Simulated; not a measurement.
Sublimation growth of silicon carbide: vapour species, transport through an inert gas, growth rate and heat balance. From growth rate back to seed temperature T. Computed by a small Python program. Command: `OMP_NUM_THREADS=1 python calculate.py 3120436 3120437 out.jsonl pvt inv`. One thread of a shared host (Intel(R) Xeon(R) Processor @ 2.30GHz), about 0.01 s of CPU time with the checks.

One-dimensional transport from source to seed; both surfaces are in equilibrium with SiC and carbon. Silicon is in excess in the vapour, so the carbon flux sets the growth. Molar volume of SiC 12.47 cm^3/mol; masses 28.09, 68.18 and 52.11 g/mol for Si, Si2C and SiC2.

Inputs (values chosen for the exercise, of the order of those over SiC in contact with graphite): A(Si) = 12.8; B(Si) = 27530 K; A(Si2C) = 14.95; B(Si2C) = 34230 K; A(SiC2) = 15.15; B(SiC2) = 34050 K; source less seed temperature = 110 K; gap L = 2.1 cm; inert gas pressure p = 7500 Pa; diffusivity at 273 K and 1e5 Pa = 0.13 cm^2/s; temperature exponent of D = 1.84; sticking coefficient alpha = 1; boule length = 1.7 cm.

Constants: k_B = 1.380649e-23 J/K; u = 1.6605390666e-27 kg; N_A = 6.02214076e+23 1/mol.

Method:
- log10(p_i/Pa) = A_i - B_i/T.
- D = D0 (T_m/273)^n (1e5/p) at the mean temperature T_m. Flux of species i: J_i = (p_source - p_seed)/(R_d + R_i), R_d = k_B T_m L/D, R_i = 2 sqrt(2 pi m_i k_B T_m)/alpha for the two surfaces. Growth rate = (J_Si2C + 2 J_SiC2) V_m/N_A.
- Excess silicon = (J_Si + 2 J_Si2C + J_SiC2)/(J_Si2C + 2 J_SiC2) - 1.

Question. A run gave the result below. Find the seed temperature T, known to lie between 2200 and 2700 K.

growth rate = 0.5266235 mm/h

Answer.

Each step takes the trial c = (a f_b - b f_a)/(f_b - f_a), f being the result less the target and a, b, c the logarithms of the listed values; c replaces end b, the old b replaces a if the sign of f changed, and otherwise f_a is halved.

Scan of the range:
```
seed temperature T (K)  growth rate (mm/h)
2200                           5.08495e-03
2280                           1.58827e-02
2360                           4.59967e-02
2440                           1.24393e-01
2520                           3.16130e-01
2610                           8.43874e-01
2700                           2.11139e+00
```

False position (Illinois rule, in the logarithm of the input) inside the bracket:
```
step    end a    end b    trial  growth rate (mm/h)
1     2520.00  2610.00  2555.52            0.469562
2     2610.00  2555.52  2563.75            0.513857
3     2610.00  2563.75  2567.17            0.533359
4     2563.75  2567.17  2565.99            0.526544
5     2567.17  2565.99  2566.00            0.526623
6     2567.17  2566.00  2566.00            0.526624
7     2566.00  2566.00  2566.00            0.526624
```

Growth rate rises at every point of a 13-point scan of the range (every second point is shown), so one value fits; it is bracketed by 2520 and 2610. Answer: seed temperature T = 2566 K.
